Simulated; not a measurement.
Inside a calculation. Model: leakage through a gate insulator: direct, Fowler-Nordheim, trap-assisted and Poole-Frenkel currents. Computed by a small Python program that keeps every step. Command: `OMP_NUM_THREADS=1 python calculate.py 3016025 3016026 out.jsonl oxideleak walk`. One thread of a shared host (Intel(R) Xeon(R) Processor @ 2.30GHz), about 0.01 s of CPU time with the checks. Intermediate numbers are printed to about 6 digits and carried at full precision; extremes and crossings named in words are read from the listed rows.

Electrons enter from the cathode Fermi level at x = 0; the conduction band of the insulator lies phi_b - e F x above it, F = V/t. WKB exponents use a parabolic band with mass m.

Inputs (values chosen for the exercise, with an insulator like SiO2): thickness t = 1.7 nm; barrier phi_b = 3.03 eV; tunnelling mass m = 0.39 m_0; static constant eps_ox = 3.84; optical constant eps_opt = 2.11; voltage across the insulator V = 0.62 V; trap depth phi_t = 2.3 eV; trap density N_t = 2.6e+19 cm^-3; attempt rate nu_0 = 2e+13 1/s; activation of capture E_a = 0.19 eV; temperature T = 300 K.

Constants: hbar^2/(2 m_0) = 3.80998212 eV angstrom^2; e = 1.602176634e-19 C; hbar = 1.054571817e-34 J s; k_B = 8.617333262e-05 eV/K; eps_0 = 8.8541878128e-12 F/m.

## Field and tunnelling without traps

For a level a distance phi(x) below the band, the WKB exponent is 2 int kappa dx with kappa = sqrt(m phi/(hbar^2/2m_0)); for a linear barrier from phi_1 down to phi_2 = max(phi_1 - e F d, 0) it is G = (4/3) sqrt(m/(hbar^2/2m_0)) (phi_1^(3/2) - phi_2^(3/2))/(e F). J_tun = e^3 F^2/(16 pi^2 hbar m phi_b) x exp(-G) / [1 - sqrt(phi_2/phi_b)]^2 with the free-electron mass in the cathode (m in m_0), phi_2 = max(phi_b - e V, 0): direct tunnelling for e V < phi_b, Fowler-Nordheim above. Image forces, back-flow and the limit on supply are left out, so J_tun is overstated below about 0.5 V. Equivalent oxide thickness = 3.9 t/eps_ox.

field F = 3.64706 MV/cm

equivalent oxide thickness = 1.72656 nm

WKB exponent G = 17.9308

tunnelling current J_tun = 24.2074 A/cm^2

The barrier is a trapezoid: direct tunnelling.

## One trap at several depths

A trap at depth x lies phi_t below the band. Capture: tunnel at the cathode Fermi level from 0 to x (G_in from phi_1 = phi_b), rate nu_0 exp(-G_in - E_c/k_B T) with E_c = E_a + max(phi_b - phi_t - e F x, 0), the last term being the height of the trap above the cathode Fermi level. Emission: tunnel from the trap level to the anode (G_out from phi_1 = phi_t over t - x), rate nu_0 exp(-G_out - E_a/k_B T). Re-emission to the cathode follows from detailed balance, rate_back = rate_in exp(dE/k_B T) with dE = phi_b - phi_t - e F x. Each trap passes R = rate_in rate_out/(rate_in + rate_back + rate_out) electrons per second; filling from the anode is left out. Depths: t times 0.08, 0.2, 0.32, 0.44, 0.56, 0.68, 0.8 and 0.92, rounded to 0.01 nm.

Rates:
```
x (nm)     G_in    G_out  E_c (eV)  rate in (1/s)  rate back (1/s)  rate out (1/s)      R (1/s)
0.14     1.5528  14.1598  0.868941        0.01069      2.72147e+09     9.11244e+03  3.58033e-08
0.34     3.7480  12.4584  0.796000        0.02000      3.02983e+08     4.99509e+04  3.29701e-06
0.54     5.9159  10.7223  0.723059        0.03845      3.46677e+07     2.83495e+05  3.11899e-04
0.75     8.1623   8.8627  0.646471        0.07870      3.66708e+06     1.82040e+06  2.61064e-02
0.95    10.2729   7.0573  0.573529        0.16020      4.44310e+05     1.10714e+07  1.54024e-01
1.16    12.4584   5.1265  0.496941        0.34846      4.99506e+04     7.63417e+07  3.48234e-01
1.36    14.5102   3.2546  0.424000        0.75237      6.41886e+03     4.96274e+08  7.52360e-01
1.56    16.5327   1.3510  0.351059        1.67279      8.49396e+02     3.32984e+09  1.67279e+00
```

The most effective of these traps sits at 1.56 nm, 92 % of the way; where rate back exceeds rate out, re-emission drains the trap, and elsewhere the slower forward step limits R.

## Trap-assisted current

J_TAT = e N_t int_0^t R dx by the midpoint rule on 400 intervals; the most effective depth is the midpoint with the largest R, rounded to 0.01 nm.

trap-assisted current J_TAT = 3.00017e-07 A/cm^2

most effective depth = 1.7 nm

## Poole-Frenkel bound

Poole-Frenkel emission over the lowered barrier of a charged trap: lowering sqrt(e F/(pi eps_opt eps_0)); J_PF = e N_t^(2/3) nu_0 exp(-(phi_t - lowering)/k_B T), one sheet of traps emitting with supply unlimited (an upper bound).

barrier lowering = 0.997783 eV

Poole-Frenkel bound J_PF = 3.73914e-15 A/cm^2

Caution: the film is too thin for the Poole-Frenkel picture (the lowering is a large part of the whole drop, or the traps are further apart than the film is thick), so J_PF is only nominal.

## Total without and with traps

J = J_tun + J_TAT (the Poole-Frenkel bound is not added); the ratio J/J_tun is the excess that stress-made traps add.

total current J = 24.2074 A/cm^2

J/J_tun = 1.00000

## Against voltage

The formulas are those given above.

Currents:
```
V (V)  F (MV/cm)  J_tun (A/cm^2)  J_TAT (A/cm^2)  best depth (nm)
0.20      1.1765          13.138     3.17534e-12             0.83
0.41      2.4118          17.774     4.31384e-10             0.92
0.62      3.6471          24.207     3.00017e-07             1.70
0.83      4.8824          33.205     1.78025e-04             1.49
1.04      6.1176          45.900     3.65189e-03             1.19
1.25      7.3529          63.985     2.58000e-02             0.99
1.45      8.5294          88.549     8.47912e-02             0.86
1.66      9.7647         125.780     1.70528e-01             0.80
1.87     11.0000         180.656     2.57077e-01             0.76
```

Tunnelling without traps rules in every row. Over the range J_tun grows by 1.1 decades and J_TAT by 10.9. The highest rows may lie beyond breakdown. Below about 0.5 V the formula for J_tun, which has no back-flow, overstates the current.

## Against thickness at fixed field

The formulas are those given above.

Currents:
```
t (nm)    V (V)  J_tun (A/cm^2)  J_TAT (A/cm^2)
1.2     0.43765     7.92374e+03     4.13352e-08
1.6     0.58353     7.45981e+01     2.00131e-07
2.2     0.80235     1.06739e-01     1.44626e-06
3.0     1.09412     3.34420e-05     1.44612e-06
4.0     1.45882     3.60595e-09     9.57035e-07
5.5     2.00588     2.93603e-14     9.15101e-09
7.5     2.73529     3.83758e-19     6.81454e-12
10.0    3.64706     2.79699e-20     2.52455e-14
```

Between the first rows J_tun falls by 5.07 decades per nm. J_TAT overtakes J_tun between 3 and 4 nm. Below about 0.5 V the formula for J_tun, which has no back-flow, overstates the current.

Checks made by the program: the WKB exponent by quadrature (relative difference below 1e-10); the integral with twice the points (relative difference 1e-05).
